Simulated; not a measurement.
Inside a calculation. Model: photoconductance decay in a wafer: bulk and surface recombination modes, and iron detection by pair splitting. Computed by a small Python program that keeps every step. Command: `OMP_NUM_THREADS=1 python calculate.py 3114005 3114006 out.jsonl pcd walk`. One thread of a shared host (Intel(R) Xeon(R) Processor @ 2.30GHz), about 0.01 s of CPU time with the checks. Intermediate numbers are printed to about 5 digits and carried at full precision; extremes and crossings named in words are read from the listed rows.

Both faces of the wafer have the same S; injection is low and all coefficients are constant. x runs from -W/2 to W/2.

Inputs (values chosen for the exercise, modelled on p-type silicon):
```
quantity                                   value         unit
thickness W                                  300   micrometre
diffusivity D                               21.2       cm^2/s
bulk lifetime tau_b without iron             270  microsecond
surface recombination velocity S              72         cm/s
absorption coefficient alpha                1100         1/cm
iron density [Fe]                        3.6e+11       1/cm^3
electron cross section of Fe_i           8.4e-15         cm^2
effective electron cross section of FeB  4.6e-16         cm^2
thermal velocity v_th                    1.1e+07         cm/s
boron density N_A                        4.2e+16       1/cm^3
storage temperature T                        285            K
```

Constants: k_B = 8.617333262e-05 eV/K.

## Newton steps for the first mode

h = S W/(2 D). Solve f(b) = b sin b - h cos b = 0 from b = (pi/2) sqrt(h/(h + pi^2/4)), with f'(b) = (1 + h) sin b + b cos b; four steps.

h = 0.050943

Steps:
```
step        b  residual f(b)
0     0.22341    -1.7862e-04
1     0.22381     1.5317e-07
2     0.22381              0
3     0.22381              0
4     0.22381              0
```

## Decay rates of the even modes

Even modes cos(a x) obey b tan b = S W/(2 D) with b = a W/2, odd modes sin(a x) obey -b cot b = S W/(2 D); each decays at the rate 1/tau_b + D a^2.

The first four even modes: b, surface rate and decay time:
```
n     b_n  surface rate D a^2 (1/s)  decay time (microsecond)
0  0.2238                4.7196e+03                1.1872e+02
1  3.1577                9.3951e+05                1.0602e+00
2  6.2913                3.7293e+06                2.6788e-01
3  9.4302                8.3790e+06                1.1929e-01
```

## Effective lifetime

tau_eff is the decay time of the first mode. The surface time is 1/(D a^2) of that mode; shortcuts for it are W/(2 S), W^2/(pi^2 D) and their sum, whose error is sum/surface time - 1.

tau_eff = 118.72 microsecond

surface time = 211.88 microsecond

W/(2 S) = 208.33 microsecond

W^2/(pi^2 D) = 4.3014 microsecond

error of the sum = 0.35480 %

tau_eff/tau_b = 0.43970

The surfaces are slow against diffusion, so W/(2 S) is the larger part. tau_eff is only 0.44 of tau_b, so it understates the bulk lifetime.

## Weights of the modes

Light from one face makes n(x, 0) proportional to exp(-alpha (x + W/2)). Only even modes carry the thickness average: weight c_n = [sin b/b] int n cos(a x) dx / (int cos^2(a x) dx x mean n), with int exp(-alpha (x + W/2)) cos(a x) dx = [alpha cos b (1 - E) + a sin b (1 + E)]/(alpha^2 + a^2), E = exp(-alpha W), and int cos^2 = W/2 + sin(2 b)/(2 a).

weights c_0 to c_5: 0.98605  0.00983  0.00225  0.00087  0.00041  0.00022

## The decay curve

Mean density = sum_n c_n exp(-t/tau_n) over 60 modes; the local decay time is -1/(d ln n/dt).

Decay:
```
t / (W^2/(pi^2 D))  t (microsecond)  mean density/start  local decay time (microsecond)
0.02                         0.0860             0.99661                           34.16
0.05                         0.2151             0.99346                           47.06
0.10                         0.4301             0.98951                           60.51
0.20                         0.8603             0.98339                           77.37
0.50                         2.1507             0.96964                          103.38
1.00                         4.3014             0.95113                          116.41
2.00                         8.6027             0.91712                          118.68
```

The local decay time goes from 34.2 to 119 microsecond against tau_eff = 119. Early on higher modes speed the decay, so a fit must start late.

## Iron from pair splitting

Low-injection rates add: 1/tau = 1/tau_eff + v_th sigma [Fe], with sigma of FeB before and of Fe_i after the pairs are split; [Fe] = C (1/tau_after - 1/tau_before), C = 1/(v_th (sigma_i - sigma_FeB)); a 1 % change needs about [Fe] = 0.01 C/tau_eff. The value for FeB is an effective one that includes re-emission from its level.

lifetime with pairs = 97.610 microsecond

lifetime after splitting = 23.988 microsecond

factor C = 1.1450e+13 microsecond/cm^3

drop of the lifetime = 75.424 %

[Fe] for a 1 % change at this tau_eff = 9.6443e+08 1/cm^3

The other recombination paths cancel in the difference of rates, but they set how large the change is: 75 % is easy to see.

## Pairs form again

Association time tau_a = 5.7e5 (T/N_A) exp(0.66 eV/(k_B T)) s with T in K and N_A in 1/cm^3 (an empirical form); the unpaired share is exp(-t/tau_a).

tau_a = 30.226 min

time until 5 % have paired = 93.024 s

time until 99 % have paired = 2.3200 h

Checks made by the program: Newton steps against bracketing (relative difference below 1e-10); sum of 400 weights (relative difference 1e-09).
